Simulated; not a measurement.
## Interface traps by the conductance method, one level: admittance against frequency

MOS capacitor on an n-type substrate; psi is the band bending, negative in depletion; only majority carriers are counted. The traps exchange electrons with the conduction band; their admittance lies in parallel with Cd, and that pair in series with Cox and Rs. w = 2 pi f.

Cox = 3.9 eps0/EOT, LD = sqrt(eps0 eps_r Vt/(q Nd)), u = psi/Vt, Cd = (eps0 eps_r/(sqrt(2) LD)) |exp(u) - 1|/sqrt(exp(u) - u - 1); ns = Nd exp(u); tau = ft/(sn vth ns), Cit = q Nt ft (1 - ft)/Vt. With x = w tau: Gp/w = Cit x/(1 + x^2), Cp = Cd + Cit/(1 + x^2). Z = Rs + 1/(i w Cox) + 1/(Gp + i w Cp); the bridge reads 1/Z = Gm + i w Cm. Ignoring Rs: Gp/w = w Cox^2 Gm/[Gm^2 + w^2 (Cox - Cm)^2].

Inputs (values chosen for the exercise); band and dielectric values those of a made-up semiconductor:
- T = 200 K (temperature)
- eps_r = 8.75 (relative permittivity)
- Nd = 5.8e16 cm^-3 (donor density)
- EOT = 5.9 nm (equivalent oxide thickness)
- ps = -0.144 V (band bending psi)
- sn = 1.1e-16 cm^2 (capture cross-section for electrons)
- vth = 1.7e7 cm/s (thermal velocity)
- Nt = 2.6e10 cm^-2 (density of the level)
- Rs = 0.013 ohm cm^2 (series resistance times area)
- ft = 0.35 (occupation of the level at this bias)

Constants: q = 1.602176634e-19 C, kB = 1.380649e-23 J/K, Vt = kB T/q, eps0 = 8.8541878128e-14 F/cm where lengths are in cm. Results are converted to the units shown.

Admittance against frequency:

| f (Hz) | x | Gp/w (nF/cm^2) | Cp (nF/cm^2) | Cm (nF/cm^2) | Gm/w (nF/cm^2) | extracted Gp/w (nF/cm^2) |
|---|---|---|---|---|---|---|
| 370 | 0.031902 | 1.7524 | 223.40 | 161.69 | 0.91872 | 1.7539 |
| 800 | 0.068978 | 3.7749 | 223.20 | 161.59 | 1.9800 | 3.7782 |
| 1700 | 0.14658 | 7.8904 | 222.30 | 161.15 | 4.1475 | 7.8972 |
| 3700 | 0.31902 | 15.922 | 218.38 | 159.20 | 8.4488 | 15.936 |
| 7900 | 0.68115 | 25.584 | 206.03 | 152.84 | 13.996 | 25.611 |
| 17000 | 1.4658 | 25.599 | 185.93 | 141.59 | 14.755 | 25.646 |
| 37000 | 3.1902 | 15.694 | 173.39 | 133.95 | 9.3902 | 15.784 |
| 79000 | 6.8115 | 7.9023 | 169.63 | 131.56 | 4.8610 | 8.0876 |
| 1.7e5 | 14.658 | 3.7340 | 168.73 | 130.97 | 2.4879 | 4.1291 |
| 3.7e5 | 31.902 | 1.7219 | 168.52 | 130.84 | 1.5554 | 2.5800 |
| 7.9e5 | 68.115 | 0.80709 | 168.48 | 130.81 | 1.5908 | 2.6383 |

Gp/w goes from 1.75 through a maximum of 25.6 (at f = 17000 Hz among the rows listed) to 0.807 nF/cm^2; the exact peak is 27.5 nF/cm^2 at 11600 Hz. Cp falls from 223 towards Cd = 168 nF/cm^2 as the traps cease to follow. Among the rows the measured Gm/w is largest at 17000 Hz. In the last row the extracted value is 3.27 times the true one: the loss in Rs grows with frequency and passes for traps.

A small program, about 0.01 s, one thread, Intel Xeon 2.30GHz (shared host): `OMP_NUM_THREADS=1 python calculate.py 2030073 2030074 out.jsonl`

Time and hardware: the run behind this took under 0.01 s on one thread of Intel Xeon at 2.3 GHz. The machine was shared with other jobs.
